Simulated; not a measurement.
Ellingham lines: oxide stability, oxygen pressures, gas ratios and reactions at interfaces. Changing the temperature T. Computed by a small Python program. Command: `OMP_NUM_THREADS=1 python calculate.py 3022365 3022366 out.jsonl elling sweep`. One thread of a shared host (Intel(R) Xeon(R) Processor @ 2.30GHz), about 0.01 s of CPU time with the checks.

dG = dH - T dS with constant dH and dS, pure solids at unit activity unless said otherwise, pressures in bar. The gas reaction is 2 CO + O2 -> 2 CO2. Melting, changes of phase, lower oxides and carbides, which would bend or add lines, are left out.

Inputs (values chosen for the exercise, modelled on Ta2O5 (oxide 1) and SiO2 (oxide 2)):
```
quantity                                       value       unit
dH of oxide 1                                 -807.2  kJ/mol O2
dS of oxide 1                                   -166  J/(mol K)
dH of oxide 2                                 -904.8  kJ/mol O2
dS of oxide 2                                   -177  J/(mol K)
dH of the gas reaction                          -565  kJ/mol O2
dS of the gas reaction                          -174  J/(mol K)
metal atoms per O2 in oxide 1, n                 0.8          -
activity of metal 1 in an alloy                 0.25          -
gas ratio supplied, reducing over oxidising  3.7e+06          -
dH of 2 C + O2 -> 2 CO                          -223  kJ/mol O2
dS of 2 C + O2 -> 2 CO                           175  J/(mol K)
```

Reactions per mole of O2: 4/5 Ta + O2 -> oxide 1; Si + O2 -> oxide 2. Gas buffer: CO/CO2.

Constants: R = 8.314462618 J/(mol K).

Method:
- dG = dH - T dS; metal and oxide coexist at log10 p(O2) = dG/(R T ln 10).
- Metal 2 + oxide 1 -> metal 1 + oxide 2 has dG_x = dG_2 - dG_1 per mole of O2 moved. With metal 1 dissolved at activity a the reaction gains n R T ln a; it is at equilibrium for log10 a* = -dG_x/(n R T ln 10). The lines cross at T_x = (dH_2 - dH_1)/(dS_2 - dS_1).
- log10 p(O2) of the gas = dG_gas/(R T ln 10) - 2 log10(ratio); an oxide is in equilibrium with the ratio log10 r* = (dG_gas - dG_oxide)/(2 R T ln 10).
- With r* the gas ratio in equilibrium with oxide 1 (a higher ratio reduces it), r* = ratio at T_r = (dH_gas - dH_1)/(dS_gas - dS_1 + 2 R ln ratio), given only if between 300 and 2500 K. Carbon reduces oxide 1 at 1 bar of CO above T_C = (dH_C - dH_1)/(dS_C - dS_1); log10 p(CO) at T = (dG_1 - dG_C)/(2 R T ln 10).

One run for each value; columns: (1) temperature T (K); (2) log10 p(O2) of oxide 1; (3) log10 p(O2) of oxide 2; (4) log10 p(O2) of the gas; (5) log10 r* of oxide 1; (6) log10 a*; (7) log10 p(CO):
```
(1)       (2)      (3)      (4)     (5)     (6)      (7)
500   -75.655  -85.277  -63.072  12.860  12.027  -21.609
638   -57.415  -64.831  -50.305  10.123   9.270  -15.009
775   -45.733  -51.737  -42.128   8.371   7.504  -10.781
912   -37.561  -42.576  -36.407   7.145   6.269   -7.824
1050  -31.484  -35.765  -32.154   6.233   5.351   -5.625
1190  -26.760  -30.470  -28.848   5.524   4.637   -3.916
1320  -23.271  -26.558  -26.405   5.001   4.109   -2.653
1460  -20.208  -23.125  -24.261   4.541   3.647   -1.544
1600  -17.681  -20.293  -22.493   4.162   3.265   -0.630
```

Over the rows, log10 p(O2) of oxide 1 rises from -75.7 to -17.7; log10 p(O2) of oxide 2 rises from -85.3 to -20.3; log10 p(O2) of the gas rises from -63.1 to -22.5. Against 1/T, log10 p(O2) of oxide 1 is a straight line of slope dH/(R ln 10) = -42160 K.

Caution (all rows): at 1 bar of CO this gas lies below the carbon line and would drop soot, so the ratio cannot be held.

Extremes, crossings and ranges named in words are read from the listed rows.
